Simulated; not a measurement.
Comparisons within one model: k.p theory built from an empirical-pseudopotential calculation at Gamma. A value that a table varies takes the place of the one given here.

Empirical pseudopotential on the fcc lattice, atoms at +/- tau, tau = a (1,1,1)/8, no spin-orbit coupling. H(G,G') = c (2 pi/a)^2 |k + G|^2 delta + VS(q) cos(q.tau) + i VA(q) sin(q.tau), q = G - G', c = hbar^2/2m0; k and G in units of 2 pi/a; VS at |q|^2 = 3, 8, 11 and VA at 3, 4, 11, in rydberg, zero elsewhere. The basis is fixed: all 113 G with |G|^2 up to Gcut. Energies are counted from the fourth level at Gamma.

k.p in the lowest n states at Gamma: H_nm = (E_n + c k^2) delta + 2 c k.<n|G|m>, k in 1/angstrom; with all states of the basis it is exact.

Empirical pseudopotential on the fcc lattice, atoms at +/- tau, tau = a (1,1,1)/8, no spin-orbit coupling. H(G,G') = c (2 pi/a)^2 |k + G|^2 delta + VS(q) cos(q.tau) + i VA(q) sin(q.tau), q = G - G', c = hbar^2/2m0; k and G in units of 2 pi/a; VS at |q|^2 = 3, 8, 11 and VA at 3, 4, 11, in rydberg, zero elsewhere. The basis holds all G with |G|^2 up to a cut-off. Energies are counted from the fourth level at Gamma.

For a multiplet A of d_A states, W(B) = (4 c/(3 d_A)) sum over n in A, m in B and i = x, y, z of |<n|G_i|m>|^2 (G in 1/angstrom, <n|G_i|m> = sum_G c_n(G)* G_i c_m(G)); the mean inverse mass of A is 1 + sum_B W(B)/(E_A - E_B). Multiplets with W = 0 are left out.

Valence parameters: D(u) = c + 4 c^2 sum_m <n|u.G|m><m|u.G|n'>/(0 - E_m) on the valence triplet, in units of c, has eigenvalues L, M, M along [100] and (L + 2M + 2N)/3, (L + 2M - N)/3 twice along [111]; g1 = -(L + 2M)/3, g2 = -(L - M)/6, g3 = -N/6.

Constants: hbar^2/2m0 = 3.80998211 eV angstrom^2; Ry = 13.60569312 eV.

Values chosen for the exercise (near those of GaAs; the results hold for these values, not for the real material): a = 5.652 angstrom (lattice constant); VS = (-0.228, 0.012, 0.06) Ry (symmetric form factors); VA = (0.069, 0.049, 0.011) Ry (antisymmetric form factors); Gcut = 20 (2 pi/a)^2 (largest |G|^2 of the fixed basis); VS3 = -0.228 Ry; VS8 = 0.012 Ry; VS11 = 0.06 Ry; VA3 = 0.069 Ry; VA4 = 0.049 Ry; VA11 = 0.011 Ry.

## How many bands a k.p model needs: band 5 from Gamma to X

Band 5 (counted from below) at k = f (1, 0, 0) 2 pi/a; n ends on whole multiplets.

Energies (eV):
```
f      n = 8  n = 15  n = 27  n = 113 (exact)
0.000  1.486   1.486   1.486            1.486
0.125  2.196   2.160   2.159            2.159
0.250  3.488   3.202   3.198            3.196
0.375  4.998   2.978   2.956            2.952
0.500  5.648   2.491   2.453            2.444
0.625  6.369   2.128   2.067            2.053
0.750  7.249   1.915   1.821            1.803
0.875  8.289   1.861   1.724            1.699
1.000  9.487   1.899   1.739            1.695
```

With n = 8 the band stays within 0.05 eV of the exact one up to f = 0.125 (error at X: +7.793 eV). With n = 15 the band stays within 0.05 eV of the exact one up to f = 0.500 (error at X: +0.204 eV). With n = 27 the band stays within 0.05 eV of the exact one over the whole line (error at X: +0.044 eV). A smaller basis can only raise a level. The exact band has its minimum on these points at f = 0.000; n = 8 puts it at f = 0.000.

## Convergence with the plane-wave basis

E_s is the lowest empty singlet, Ep its W to the valence triplet, m its mass.

Results:
```
cut-off  plane waves  E_s (eV)  Ep (eV)  m (m0)    g1    g2    g3
8                 27     1.426    17.97  0.0738  5.82  1.75  2.50
11                51     1.448    18.30  0.0736  5.80  1.84  2.45
12                59     1.484    18.28  0.0753  5.77  1.76  2.42
16                65     1.483    18.30  0.0752  5.79  1.76  2.42
19                89     1.482    18.30  0.0752  5.79  1.77  2.42
20               113     1.486    18.29  0.0754  5.78  1.76  2.42
24               137     1.487    18.29  0.0754  5.78  1.76  2.42
```

Against the last row, E_s errs most, by -0.060 eV, at cut-off 8, and by -0.001 eV in the last row but one. Ep varies by 1.8 % over the table and m by 2.5 %: the mass, near E_s/Ep, inherits the errors of both. Local form factors fix the converged values only roughly. The gap is a difference of two levels, so it need not converge steadily, and here it does not.

## What each form factor does (empirical-pseudopotential levels)

Lowest empty singlet and triplet at Gamma and the valence width there (fixed basis); lowest empty level at X = (1,0,0) and L = (1/2,1/2,1/2) from the valence top, these levels and that top with all |k + G|^2 up to 21. Singlet and triplet count orbital degeneracy. VS3 is VS at |q|^2 = 3, and so on. The row for a keeps the form factors fixed, so it is no model of a real expansion, which changes them too. Each row changes one parameter from the base and keeps the others.

Results:
```
case                singlet (eV)  triplet (eV)  X (eV)  L (eV)  width (eV)
base                       1.486         4.366   1.682   1.667      12.178
a = 5.709 angstrom         1.526         4.389   1.817   1.751      11.911
VS3 = -0.238 Ry            1.468         4.498   1.936   1.773      12.167
VS8 = 0.002 Ry             1.040         4.445   1.644   1.455      12.328
VS11 = 0.05 Ry             0.993         4.206   1.439   1.343      12.386
VA3 = 0.059 Ry             1.404         4.254   1.485   1.582      12.151
VA4 = 0.039 Ry             1.483         4.192   1.700   1.511      12.152
VA11 = 0.001 Ry            1.706         4.376   1.803   1.741      12.102
```

The largest shifts from the base row, up to three for each result and ties (the steps differ in size, so this ranks the rows, not the parameters). singlet (eV): VS11 -0.493, VS8 -0.446, VA11 +0.220. triplet (eV): VA4 -0.174, VS11 -0.159, VS3 +0.132. X (eV): VS3 +0.253, VS11 -0.243, VA3 -0.197. L (eV): VS11 -0.324, VS8 -0.212, VA4 -0.156. width (eV): a -0.267, VS11 +0.208, VS8 +0.151.

(a small program, `OMP_NUM_THREADS=1 python calculate.py 1080432 1080433 out.jsonl`, Intel(R) Xeon(R) Processor @ 2.30GHz, 1 thread, shared host, about 0.7 s.)
